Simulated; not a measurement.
# From one set of inputs to another, one input at a time

Model: MOS capacitor with interface traps: C-V stretch-out, conductance peak and subthreshold swing. Computed by a small Python program. Command: `OMP_NUM_THREADS=1 python calculate.py 3017747 3017748 out.jsonl mostraps ladder`. One thread of a shared host (Intel(R) Xeon(R) Processor @ 2.30GHz), about 0.01 s of CPU time with the checks.

Energies at the interface are counted from the valence band. psi > 0 means bending towards depletion, so the surface potential is -psi. Boltzmann statistics, full ionisation, no quantum confinement. Traps are neutral when filled up to E_n, with a sharp (zero-temperature) occupation.

The inputs printed are set A. Inputs not listed in the table keep their values of set A, so the rows need not describe a real material.

Inputs (values chosen for the exercise, modelled on GaN, with an insulator like SiO2):
```
quantity                              value         unit
gap E_g                                3.43           eV
electron mass m_e                       0.2          m_0
valleys M_c                               1            -
hole mass m_h                           1.4          m_0
dielectric constant eps_s              9.29            -
doping N                            5.6e+15        cm^-3
insulator constant eps_ox              3.91            -
insulator thickness t_ox                 21           nm
work-function difference phi_ms       -0.26            V
fixed charge N_f                    1.1e+11        cm^-2
trap density D_0                    2.8e+12  cm^-2 eV^-1
neutrality level E_n                   1.22           eV
band bending towards depletion psi     0.24            V
temperature T                           400            K
edge density D_1                    9.6e+13  cm^-2 eV^-1
tail width w                           0.15           eV
```

Substrate: n-type. Trap spectrum: U-shaped.

Constants: m_0 = 9.1093837015e-31 kg; k_B = 1.380649e-23 J/K; h = 6.62607015e-34 J s; k_B = 8.617333262e-05 eV/K; eps_0 = 8.8541878128e-12 F/m; e = 1.602176634e-19 C.

Method:
- N_c = 2 M_c (2 pi m_e k_B T/h^2)^(3/2) and N_v = 2 (2 pi m_h k_B T/h^2)^(3/2), masses in units of m_0.
- n_i = sqrt(N_c N_v) exp(-E_g/2 k_B T); E_F = E_g - k_B T ln(N_c/N); phi_B = (k_B T/e) ln(N/n_i); L_D = sqrt(eps_s eps_0 k_B T/(e^2 N)); C_ox = eps_ox eps_0/t_ox.
- With u = psi/k_B T and r = (n_i/N)^2: F = sqrt(exp(-u) + u - 1 + r (exp(u) - u - 1)); Q_s = +sign(u) sqrt(2) eps_s eps_0 (k_B T/e) F/L_D; C_s = (eps_s eps_0/(sqrt(2) L_D)) |1 - exp(-u) + r (exp(u) - 1)|/F; at high frequency, below strong inversion, the terms in r are dropped.
- D(E) = D_0 + D_1 [exp(-E/w) + exp(-(E_g - E)/w)].
- E_F at the interface is E_s = E_F - psi; Q_it = -e int from E_n to E_s of D(E) dE; C_it = e D(E_s) (per volt); V_G = phi_ms - psi - (Q_s + Q_it + e N_f)/C_ox.
- C_LF = [1/C_ox + 1/(C_s + C_it)]^-1; C_HF = [1/C_ox + 1/C_s(HF)]^-1; high-low estimate D = [(1/C_LF - 1/C_ox)^-1 - (1/C_HF - 1/C_ox)^-1]/e; stretch-out |dV_G/d psi| = 1 + (C_s + C_it)/C_ox; swing factor at this bending (the subthreshold swing when psi lies between phi_B and 2 phi_B) S = ln(10) (k_B T/e)(1 + (C_s(HF) + C_it)/C_ox).

Each row keeps all changes above it:
```
input moved                                from       to  swing factor S (mV/decade)  C_LF (microF/cm^2)  C_HF (microF/cm^2)
set A                                         -        -                      657.27             0.14495            0.033681
edge density D_1 (cm^-2 eV^-1)          9.6e+13  3.2e+13                      429.57             0.13440            0.033681
fixed charge N_f (cm^-2)                1.1e+11  1.7e+10                      429.57             0.13440            0.033681
insulator thickness t_ox (nm)                21      3.4                      136.07             0.42430            0.040639
trap density D_0 (cm^-2 eV^-1)          2.8e+12  6.5e+11                      109.22             0.27828            0.040639
band bending towards depletion psi (V)     0.24     0.57                       91.57             0.13572            0.025590
doping N (cm^-3)                        5.6e+15  6.9e+15                       91.90             0.13885            0.028327
insulator constant eps_ox                  3.91     3.88                       92.00             0.13870            0.028321
```

Which inputs carry the difference?

Swing factor S goes from 657 to 92.0, a factor 0.140 in all. The largest single move comes from insulator thickness t_ox (a factor 0.317). C_LF goes from 0.145 to 0.139, a factor 0.957 in all. The largest single move comes from insulator thickness t_ox (a factor 3.16), but it runs against the net change; the largest move in the direction of the net change is band bending towards depletion psi (a factor 0.488). C_HF goes from 0.0337 to 0.0283, a factor 0.841 in all. The largest single move comes from band bending towards depletion psi (a factor 0.630), and insulator thickness t_ox works against it (a factor 1.21). The single moves hold for this order of the switches; the total does not depend on the order.

Caution (all rows): traps deeper than about 24 k_B T and minority carriers reach equilibrium slowly or not at all, so the charges here are limits for very slow sweeps.

Extremes, crossings and ranges named in words are read from the listed rows.
